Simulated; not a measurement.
Inside a calculation: virtual-crystal alloy A(1-x)B(x) in sp3s* tight binding. Values are carried at full precision from step to step, so a last printed digit may differ when a step is redone from the rounded ones.

Virtual crystal: a(x) = (1 - x) aA + x aB (Vegard); the six levels are averaged linearly; the seven couplings follow Harrison's rule, V(x) a(x)^2 = (1 - x) V_A aA^2 + x V_B aB^2. No spin-orbit coupling and no disorder. Gaps are measured from the top of the valence band at Gamma; the Delta value is the minimum on (kx,0,0) for kx from 0.5 to 1.

Inputs chosen for the exercise (A near a published set for AlAs, B for GaAs; such sets place X and L only to about 0.5 eV; the results hold for these values, not for the real material):
- aA = 5.664 angstrom (lattice constant of A)
- aB = 5.65 angstrom (of B)
- pA = (-7.502, 0.983, -1.16, 3.596, 7.464, 6.747, -6.652, 1.884, 4.303, 5.109, 5.51, 4.528, 5.013) eV (order Esa, Epa, Esc, Epc, Exa, Exc, Vss, Vxx, Vxy, Vsapc, Vscpa, Vxapc, Vpaxc)
- pB = (-8.327, 1.041, -2.65, 3.663, 8.567, 6.754, -6.465, 1.953, 5.088, 4.475, 5.786, 4.843, 4.795) eV (the same for B)
- x = 0.22 (fraction of B)

## Parameters of the alloy

Form a(x) and the thirteen parameters.

a(x) = 5.6609 angstrom

parameters (eV): Esa -7.6835, Epa 0.9958, Esc -1.4878, Epc 3.6107, Exa 7.7067, Exc 6.7485, Vss -6.6110, Vxx 1.8991, Vxy 4.4750, Vsapc 4.9701, Vscpa 5.5705, Vxapc 4.5970, Vpaxc 4.9652

Against a plain linear average the 1/a^2 rule changes Vss by -0.2 meV and Vxy by -0.7 meV.

## Levels at Gamma

The parameters stand in the order Esa, Epa, Esc, Epc, Exa, Exc, Vss, Vxx, Vxy, Vsapc, Vscpa, Vxapc, Vpaxc. At k = 0 the s levels are the roots of [[Esa, Vss], [Vss, Esc]] and the p levels those of [[Epa, Vxx], [Vxx, Epc]]; the direct gap runs from the lower p root to the lower of the two upper roots.

s roots (eV): -11.8865  2.7152

p roots (eV): -0.0024  4.6089

direct gap = 2.7176 eV

The lowest empty level at Gamma is s-like.

## The Hamiltonian at X

sp3s* tight binding, nearest neighbours only: anion (a) at 0, cation (c) at a/4 (1,1,1), orbitals s, px, py, pz, s* on each; k in units of 2 pi/a. With phases e_j = exp(i (pi/2) k.n_j) for n = (1,1,1), (1,-1,-1), (-1,1,-1), (-1,-1,1): g0 = (e1+e2+e3+e4)/4, g1 = (e1+e2-e3-e4)/4, g2 = (e1-e2+e3-e4)/4, g3 = (e1-e2-e3+e4)/4. The diagonal holds the levels Esa, Epa, Exa (s*) and Esc, Epc, Exc. Anion-cation block: <sa|sc> = Vss g0; <sa|xc> = Vsapc g1; <xa|sc> = -Vscpa g1; <xa|xc> = Vxx g0; <xa|yc> = <ya|xc> = Vxy g3, <xa|zc> = <za|xc> = Vxy g2, <ya|zc> = <za|yc> = Vxy g1; <s*a|xc> = Vxapc g1; <xa|s*c> = -Vpaxc g1; y and z take g2 and g3 in place of g1; s-s* and s*-s* vanish.

k = (1,0,0); parameters in the order Esa, Epa, Esc, Epc, Exa, Exc, Vss, Vxx, Vxy, Vsapc, Vscpa, Vxapc, Vpaxc.

g0, g1, g2, g3: 0.0000  1.0000i  0.0000  0.0000

H (eV):
```
           sa       xa        ya        za       s*a        sc       xc       yc       zc       s*c
sa    -7.6835        0         0         0         0         0  4.9701i        0        0         0
xa          0   0.9958         0         0         0  -5.5705i        0        0        0  -4.9652i
ya          0        0    0.9958         0         0         0        0        0  4.4750i         0
za          0        0         0    0.9958         0         0        0  4.4750i        0         0
s*a         0        0         0         0    7.7067         0  4.5970i        0        0         0
sc          0  5.5705i         0         0         0   -1.4878        0        0        0         0
xc   -4.9701i        0         0         0  -4.5970i         0   3.6107        0        0         0
yc          0        0         0  -4.4750i         0         0        0   3.6107        0         0
zc          0        0  -4.4750i         0         0         0        0        0   3.6107         0
s*c         0  4.9652i         0         0         0         0        0        0        0    6.7485
```

## Levels at X

Diagonalise H; four bands are filled. The top of the valence band is the lower p root at Gamma.

levels (eV): -9.7216  -6.7400  -2.3589  -2.3589  2.2370  2.6103  6.9654  6.9654  10.3863  11.1185

gap from the valence top to X = 2.2395 eV

## The three valleys

The same at Gamma, along Delta and at L.

gaps (eV): Gamma 2.7176, Delta 2.2272, L 2.4745

position of the Delta minimum = 0.873 2 pi/a

In this model the alloy is indirect, with its lowest valley at the Delta line and the next 247 meV above. The bowing from disorder and bond relaxation, left out here, lowers real gaps, by tenths of an eV in badly matched pairs.

## Checks

- Direct gap from the blocks against the full matrix: both 2.71763.

(a small program, `OMP_NUM_THREADS=1 python calculate.py 1450197 1450198 out.jsonl`, Intel(R) Xeon(R) Processor @ 2.30GHz, 1 thread, shared host, about 0.08 s.)
